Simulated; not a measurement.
# Changing the temperature T

Model: gas equilibrium in the Si-H-Cl system over solid silicon: deposition, etching and selectivity. Computed by a small Python program. Command: `OMP_NUM_THREADS=1 python calculate.py 3026437 3026438 out.jsonl sicl sweep`. One thread of a shared host (Intel(R) Xeon(R) Processor @ 2.30GHz), about 0.3 s of CPU time with the checks.

Ideal gas over pure silicon; species H2, HCl, SiCl4, SiHCl3, SiH2Cl2, SiCl2; Cl2 and SiH4 are negligible. Pressures in bar.

Inputs (values chosen for the exercise, modelled on the Si-H-Cl system): pressure p = 1 bar; source per H2 in the feed y_s = 0.044; HCl per H2 in the feed y_h = 0.047; start: log10 p(HCl)/bar = -2; largest number of steps = 60.

Silicon source: SiHCl3.

dH of formation from Si, H2, Cl2 (kJ/mol): HCl -94.38, SiCl4 -659.2, SiHCl3 -499.3, SiH2Cl2 -323.2, SiCl2 -171.2

dS of formation (J/(mol K)): HCl 5.89, SiCl4 -128, SiHCl3 -104, SiH2Cl2 -89.9, SiCl2 35.2

Constants: R = 8.314462618 J/(mol K).

Method:
- Per H2: Cl = 3 y_s + y_h, H = 2 + 1 y_s + y_h, Si = y_s. Cl/H is conserved; Si/Cl is not.
- K_i = exp[-(dH_i - T dS_i)/(R T)]. Eliminating Cl2 with HCl, a species SiH_a Cl_c has p = K_i K_HCl^(-c) p(HCl)^c p(H2)^((a - c)/2) =: Q_i p(HCl)^c p(H2)^((a - c)/2).
- Two unknowns: for a trial p(HCl), p(H2) follows from the sum of pressures = p; the residual is r = log10[(sum c p)/(2 p(H2) + sum a p)] - log10(Cl/H), the sums running over all species with c chlorine and a hydrogen atoms, HCl included.
- Newton steps in log10 p(HCl) with a backward difference of 1e-6; where no p(H2) fits (a dash) the trial is lowered by 0.5 and later steps stay below it, by halving; the larger root for p(H2) is taken; stop at |r| < 1e-10.
- (Si/Cl) in equilibrium = sum of silicon species/(sum c p). Yield = 1 - (Si/Cl)eq/(Si/Cl)feed: positive for deposition, negative for etching. The feed is at the boundary when y_s/(Cl per H2) equals the equilibrium ratio.

One run for each value:
```
temperature T (K)  equilibrium yield  Si/Cl in equilibrium  share of chlorine as HCl
950                          -0.2093                0.2973                    0.0267
1030                         -0.1760                0.2891                    0.0533
1110                         -0.1279                0.2773                    0.0955
1190                         -0.0668                0.2622                    0.1561
1280                          0.0058                0.2444                    0.2454
1360                          0.0555                0.2322                    0.3355
1440                          0.0762                0.2271                    0.4185
1520                          0.0706                0.2285                    0.4761
1600                          0.0533                0.2327                    0.5038
```

Over the rows, equilibrium yield goes from -0.209 through a maximum among these rows, 0.0762 at 1440, to 0.0533; Si/Cl in equilibrium goes from 0.297 through a minimum among these rows, 0.227 at 1440, to 0.233; share of chlorine as HCl rises from 0.0267 to 0.504 (exponent d ln y / d ln x 8.5 between the first rows and 1.1 between the last).

Caution (rows 950, 1030, 1110): at this temperature surface kinetics limit the rate, and the equilibrium yield only bounds the size of the real one.

Extremes, crossings and ranges named in words are read from the listed rows.
